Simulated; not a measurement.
Ellingham lines: oxide stability, oxygen pressures, gas ratios and reactions at interfaces: one step, computed by a small program. Command: `OMP_NUM_THREADS=1 python calculate.py 3030406 3030407 out.jsonl elling walk`. One thread of a shared host (Intel(R) Xeon(R) Processor @ 2.30GHz), about 0.01 s of CPU time with the checks.

dG = dH - T dS with constant dH and dS, pure solids at unit activity unless said otherwise, pressures in bar. The gas reaction is 2 H2 + O2 -> 2 H2O. Melting, changes of phase, lower oxides and carbides, which would bend or add lines, are left out.

Question. Free energies and dissociation pressures. dG = dH - T dS; metal and oxide coexist at log10 p(O2) = dG/(R T ln 10).

Inputs (values chosen for the exercise, modelled on NiO (oxide 1) and SiO2 (oxide 2)):

| quantity | value | unit |
|---|---|---|
| dH of oxide 1 | -470.6 | kJ/mol O2 |
| dS of oxide 1 | -176 | J/(mol K) |
| dH of oxide 2 | -909 | kJ/mol O2 |
| dS of oxide 2 | -173 | J/(mol K) |
| temperature T | 850 | K |

Reactions per mole of O2: 2 Ni + O2 -> oxide 1; Si + O2 -> oxide 2.

Constants: R = 8.314462618 J/(mol K).

Give: dG of oxide 1; dG of oxide 2; log10 p(O2) of oxide 1; log10 p(O2) of oxide 2.

Answer.

dG of oxide 1 = -321 kJ/mol O2

dG of oxide 2 = -761.95 kJ/mol O2

log10 p(O2) of oxide 1 = -19.73

log10 p(O2) of oxide 2 = -46.82

Oxide 2 lies lower, so its metal takes oxygen from the other oxide.
